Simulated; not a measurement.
Worked calculation: speciation in dilute and buffered hydrofluoric acid, oxide etch rate and bath loading. Computed by a small Python program that keeps every step. Command: `OMP_NUM_THREADS=1 python calculate.py 3121358 3121359 out.jsonl hfetch walk`. One thread of a shared host (Intel(R) Xeon(R) Processor @ 2.30GHz), about 0.01 s of CPU time with the checks. Intermediate numbers are printed to about 5 digits and carried at full precision; extremes and crossings named in words are read from the listed rows.

Concentrations stand for activities, NH4+ and Cl- are spectators, and water ionisation is neglected. H, F and HF2 denote the ions H+, F- and HF2-. The base temperature is 298 K.

Inputs (values chosen for the exercise, of the order of those for thermal oxide at room temperature):
```
quantity                            value            unit
HF added                            0.039           mol/L
NH4F added                              0           mol/L
HCl added                           0.022           mol/L
K1 = [H][F]/[HF]                 0.000621           mol/L
K2 = [HF2]/([HF][F])                 3.98           L/mol
K3 = [H2F2]/[HF]^2                   2.39           L/mol
rate constant of neutral HF k_a        13  nm L/(min mol)
rate constant of HF2 k_b               48  nm L/(min mol)
activation energy                    0.35              eV
temperature error                     1.9               K
oxide removed per wafer               1.2              nm
wafer diameter                         15              cm
bath volume                            10               L
wafers processed                       50               -
```

Constants: k_B = 8.617333262e-05 eV/K.

## One trial

Fluoride balance: [HF] + [F] + 2 [HF2] + 2 [H2F2] = HF added + NH4F added. Acid balance: [H] + [HF] + [HF2] + 2 [H2F2] = HF added + HCl added. For a trial [H], [HF] = [H][F]/K1, and the fluoride balance is a quadratic in [F]. Take pH = 3. The residual is the left side of the acid balance less the right.

[F] = 0.013246 mol/L

[HF] = 0.021330 mol/L

[HF2] = 0.0011245 mol/L

[H2F2] = 0.0010874 mol/L

residual = -0.035371 mol/L

The residual is negative, so the pH lies below 3.

## Bisection in pH

Ten halvings of the interval from -1 to 7; a positive residual moves the lower end up.

Steps:
```
step     low      high  trial pH  residual (mol/L)
1     -1.000  7.000000    3.0000       -3.5371e-02
2     -1.000  3.000000    1.0000        7.7765e-02
3      1.000  3.000000    2.0000       -1.4219e-02
4      1.000  2.000000    1.5000        8.8901e-03
5      1.500  2.000000    1.7500       -5.4997e-03
6      1.500  1.750000    1.6250        7.4329e-04
7      1.625  1.750000    1.6875       -2.5807e-03
8      1.625  1.687500    1.6562       -9.7340e-04
9      1.625  1.656250    1.6406       -1.2926e-04
10     1.625  1.640625    1.6328        3.0339e-04
```

## Equilibrium

The root is refined to 1e-13 in pH = -log10 [H].

pH = 1.6383

[F] = 8.8443e-04 mol/L

[HF] = 0.032756 mol/L

[HF2] = 1.1530e-04 mol/L

[H2F2] = 0.0025644 mol/L

The largest share of the fluorine, 84 %, is in HF.

## Etch rate

Rate = k_a ([HF] + 2 [H2F2]) + k_b [HF2], an empirical two-term form. Time = oxide/rate; a temperature error changes the rate by exp((E_a/k_B)(1/298 - 1/(298 + error))) - 1.

etch rate = 0.49804 nm/min

share of HF2 in the rate = 1.1113 %

etch time = 144.57 s

rate change from the temperature error = 9.0186 %

## Trading HF for NH4F at fixed fluoride

Total fluoride is held at HF + NH4F added, without HCl; x is the share added as HF.

Against x:
```
x         pH  [F] (mol/L)  [HF] (mol/L)  [HF2] (mol/L)  rate (nm/min)
0.05  4.5518     0.036834      0.001665      0.0002440        0.03353
0.15  4.0221     0.032598      0.004989      0.0006472        0.09747
0.30  3.6323     0.026485      0.009946      0.0010484        0.18576
0.40  3.4395     0.022576      0.013214      0.0011874        0.23963
0.50  3.2656     0.018812      0.016436      0.0012306        0.28952
0.60  3.0973     0.015214      0.019582      0.0011857        0.33531
0.75  2.8357     0.010231      0.024047      0.0009791        0.39554
0.90  2.5454     0.006075      0.027866      0.0006737        0.44285
1.00  2.3425     0.004064      0.029745      0.0004811        0.46475
```

[HF2] is largest at x = 0.5 and the rate at x = 1 among these rows; HF2 needs both HF and F.

## Bath loading

Loading: SiO2 + 6 HF -> 2 H + SiF6(2-) + 2 H2O. With y mol/L of oxide dissolved, 6 y of fluoride is bound and 4 y of acid is used up: the balances use fluoride - 6 y and acid - 4 y. y = wafers x area x thickness x 0.03745 mol/cm^3/volume, one face of each wafer.

oxide dissolved y = 0.0039708 mmol/L

pH after loading = 1.6381

rate after loading = 0.49774 nm/min

change of the rate = -0.060954 %

Checks made by the program: charge balance [H] + [NH4] = [F] + [HF2] + [Cl] (relative difference below 1e-10).
